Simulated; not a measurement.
p-channel MOS with a buried SiGe layer: buried and surface channels: two steps of the calculation.

Gate, insulator, undoped silicon cap (tc), undoped SiGe layer (tw), n-type body with full ionisation. One permittivity for all semiconductor layers. u is the upward band bending at the top of the SiGe layer, where the buried holes p2 sit as a sheet; the surface holes p1 sit at the insulator. Each sheet is one two-dimensional band: p = D Vt ln(1 + exp(eta)), D = m m0 q/(pi hbar^2). E0 = Eg - Vt ln(Nc/Nd) is the height of the Fermi level above the valence edge in the neutral body. Cox = eps0 eox/tox.

Values chosen for this exercise; band and dielectric values close to those of silicon:
- T = 200 K (temperature)
- Eg = 1.1 eV (band gap)
- eps_r = 11.6 (relative permittivity)
- Nc = 1.5e19 cm^-3 (conduction-band density of states at T)
- eox = 7.47 (relative permittivity of the gate insulator (close to silicon nitride))
- tox = 6.5 nm (insulator thickness)
- Nd = 3.5e16 cm^-3 (donor density of the body below the channel)
- Vfb = 0.6 V (flat-band voltage)
- x = 0.45 (germanium fraction of the buried layer)
- kv = 0.8 eV (valence-band offset per unit of x)
- tc = 5 nm (silicon cap thickness)
- tw = 8.1 nm (thickness of the SiGe layer)
- m1 = 0.5 m0 (density-of-states mass of holes at the surface)
- m2 = 0.28 m0 (density-of-states mass of holes in the SiGe)
- u1 = 61 cm^2/(V s) (hole mobility at the surface)
- u2 = 380 cm^2/(V s) (hole mobility in the SiGe)
- Eq = 0.04 eV (quantisation energy, taken equal in both channels)
- Vg = -0.32 V (gate voltage)

Constants: q = 1.602176634e-19 C, kB = 1.380649e-23 J/K, hbar = 1.054571817e-34 J s, m0 = 9.1093837015e-31 kg, Vt = kB T/q, eps0 = 8.8541878128e-14 F/cm where lengths are in cm. Results are converted to the units shown.

Task 1. New u. Depletion below the SiGe: u - Vt = q Nd W^2/(2 eps0 eps_r) + q Nd W tw/(eps0 eps_r); N_dep = Nd W; eta2 = (u + kv x - Eq - E0)/Vt; us = u + q (N_dep + p2) tc/(eps0 eps_r); eta1 = (us - Eq - E0)/Vt; Vg = Vfb - us - q (N_dep + p1 + p2)/Cox. Newton step u(new) = u - (Vg(u) - Vg)/s, s = dVg/du by central differences over 1e-6 V.

u after iteration 1 = 0.70264353 V

Give: W; N_dep; p2; us; p1; Vg(u); s; u after iteration 2.

Result 1.

W = 150.6 nm
N_dep = 5.270e11 cm^-2
p2 = 3.549e12 cm^-2
us = 1.021 V
p1 = 1.261e12 cm^-2
Vg(u) = -1.261 V
s = -107.3
u after iteration 2 = 0.6939 V

Task 2. Hole sheets and mean mobility. Share p2/(p1 + p2); mean mobility (u1 p1 + u2 p2)/(p1 + p2); field in the cap q (N_dep + p2)/(eps0 eps_r).

converged u = 0.65750541 V

Wanted: p2; p1; share in the SiGe; mean mobility; field in the cap; drop across the cap.

Result 2.

p2 = 6.064e11 cm^-2
p1 = 1.664e5 cm^-2
share in the SiGe = 100.0 %
mean mobility = 380.0 cm^2/(V s)
field in the cap = 0.1739 MV/cm
drop across the cap = 0.08695 V

The drop across the cap is 0.242 of the offset kv x = 0.360 eV, so the surface is the shallower well for holes.

Range of the model: Fixed quantisation energies and sheet charges are rough: real levels rise with the field, and thin caps let the two channels merge.

Computed by a small program: `OMP_NUM_THREADS=1 python calculate.py 2042144 2042145 out.jsonl`, one thread of a shared Intel Xeon 2.30GHz, about 0.03 s for the whole run.
